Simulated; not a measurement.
Short-period [001] superlattice in sp3s* tight binding: sweeps and comparisons. A value that a table varies takes the place of the one given here.

Planes alternate anion, cation along [001], a/4 apart; at zero in-plane momentum s, pz, s* form one block. All levels of A are shifted so that its Ev (lower root of [[Epa, Vxx], [Vxx, Epc]]) is 0, and those of B so that its Ev is -dEv. A monolayer is an anion plane and the cation plane above it; an anion between unlike cations takes the mean of the two anion levels; each bond takes the couplings of its cation. Block from an anion to the cation above: U with Vss/2 (s,s), Vsapc/2 (s,z), -Vscpa/2 (z,s), Vxx/2 (z,z), Vxapc/2 (s*,z), -Vpaxc/2 (z,s*); to the cation below: the same with the s-z and s*-z signs reversed. The cell of n + m monolayers is closed with the phase exp(2 pi i q). No spin-orbit coupling. In this block 2 (n + m) levels are filled.

For the two lowest empty levels at q = 0: energy, share of the cation weight on A, and Gamma character, the share of the cation amplitudes with Fourier index |j|/(n + m) < 1/4 along the stack (near 1: Gamma-like, near 0: folded from X).

Inputs chosen for the exercise (A near a published set for InAs, B for GaAs; the strain from their mismatch of about 7 % is left out; the results hold for these values, not for the real material):

| symbol | value | unit | meaning |
|---|---|---|---|
| pA | (-9.535, 0.907, -2.72, 3.721, 7.417, 6.748, -5.611, 1.837, 4.481, 3.042, 5.436, 3.376, 3.901) | eV | order Esa, Epa, Esc, Epc, Exa, Exc, Vss, Vxx, Vxy, Vsapc, Vscpa, Vxapc, Vpaxc |
| pB | (-8.324, 1.04, -2.664, 3.659, 8.566, 6.751, -6.439, 1.956, 5.076, 4.489, 5.783, 4.828, 4.821) | eV | the same for B |
| dEv | 0.22 | eV | valence offset: Ev(B) lies this far below Ev(A) |
| a | 6.061 | angstrom | lattice constant, taken common; strain is left out |
| nw | 10 |  | monolayers of A |
| n2 | 8 |  | monolayers of A |
| m2 | 3 |  | monolayers of B |

## Equal layers of growing thickness

n = m.

Lowest empty levels:

| n = m | layer (angstrom) | E1 (eV) | on A | Gamma | E2 (eV) | on A | Gamma |
|---|---|---|---|---|---|---|---|
| 2 | 6.1 | 0.8344 | 0.60 | 0.98 | 1.9617 | 0.27 | 0.00 |
| 3 | 9.1 | 0.8225 | 0.63 | 1.00 | 1.9199 | 0.14 | 0.02 |
| 4 | 12.1 | 0.8066 | 0.67 | 1.00 | 1.8926 | 0.08 | 0.00 |
| 6 | 18.2 | 0.7673 | 0.74 | 1.00 | 1.5680 | 0.73 | 0.99 |
| 8 | 24.2 | 0.7247 | 0.80 | 1.00 | 1.3255 | 0.76 | 0.99 |
| 10 | 30.3 | 0.6848 | 0.85 | 1.00 | 1.1665 | 0.79 | 1.00 |
| 12 | 36.4 | 0.6502 | 0.89 | 1.00 | 1.0541 | 0.82 | 1.00 |
| 14 | 42.4 | 0.6212 | 0.91 | 1.00 | 0.9700 | 0.84 | 1.00 |
| 18 | 54.5 | 0.5775 | 0.94 | 1.00 | 0.8514 | 0.89 | 1.00 |

How do the results move?

The lowest level is Gamma-like on all rows: the X levels of both layers lie too high to be reached. At n = 18 the lowest level lies 0.140 eV above the lowest bulk edge of the two crystals, with 94 % of its cation weight on A.

## Miniband width against barrier thickness

nw monolayers of A and m of B; lowest empty level at q = 0 and q = 1/2. The decay constant is ln(width(4)/width(6)) over two monolayers, each a/2 thick.

Lowest miniband:

| m | E(q = 0) (eV) | E(q = 1/2) (eV) | width (meV) | Gamma character |
|---|---|---|---|---|
| 1 | 0.5036 | 0.8997 | 396.119 | 1.00 |
| 2 | 0.5527 | 0.8514 | 298.675 | 1.00 |
| 3 | 0.5895 | 0.8139 | 224.384 | 1.00 |
| 4 | 0.6170 | 0.7857 | 168.691 | 1.00 |
| 5 | 0.6375 | 0.7644 | 126.907 | 1.00 |
| 6 | 0.6529 | 0.7485 | 95.540 | 1.00 |
| 8 | 0.6732 | 0.7275 | 54.240 | 1.00 |

decay constant = 0.0938 1/angstrom

What can be read from the table?

The width falls from 396.1 to 54.24 meV, as exp(-kappa d) with kappa = 0.094 1/angstrom, which stands for the decay constant of the barrier at this energy: each monolayer costs a factor 1.33. The level at q = 0 rises by 170 meV towards that of a single well.

## What each change does

A cell with n = n2 and m = m2. Each row changes one parameter from the base and keeps the others.

Results:

| case | E1 (eV) | A share 1 | Gamma 1 | E2 (eV) | A share 2 | Gamma 2 |
|---|---|---|---|---|---|---|
| base | 0.6237 | 0.84 | 1.00 | 1.4845 | 0.89 | 0.99 |
| n2 = 10 | 0.5895 | 0.88 | 1.00 | 1.3117 | 0.92 | 1.00 |
| m2 = 5 | 0.6814 | 0.81 | 1.00 | 1.3947 | 0.83 | 1.00 |
| dEv = 0.32 eV | 0.6059 | 0.83 | 1.00 | 1.4668 | 0.88 | 0.99 |

What can be read from the table?

The largest shifts from the base row, up to three for each result and ties (the steps differ in size, so this ranks the rows, not the parameters). E1 (eV): m2 +0.0577, n2 -0.0341, dEv -0.0178. A share 1: n2 +0.03, m2 -0.03, dEv -0.01. Gamma 1: unchanged at the printed digits by n2, m2 and dEv. E2 (eV): n2 -0.1727, m2 -0.0898, dEv -0.0177. A share 2: m2 -0.06, n2 +0.03, dEv -0.01. Gamma 2: m2 +0.00, n2 +0.00; unchanged at the printed digits by dEv.

(a small program, `OMP_NUM_THREADS=1 python calculate.py 1452755 1452756 out.jsonl`, Intel(R) Xeon(R) Processor @ 2.30GHz, 1 thread, shared host, about 0.3 s.)
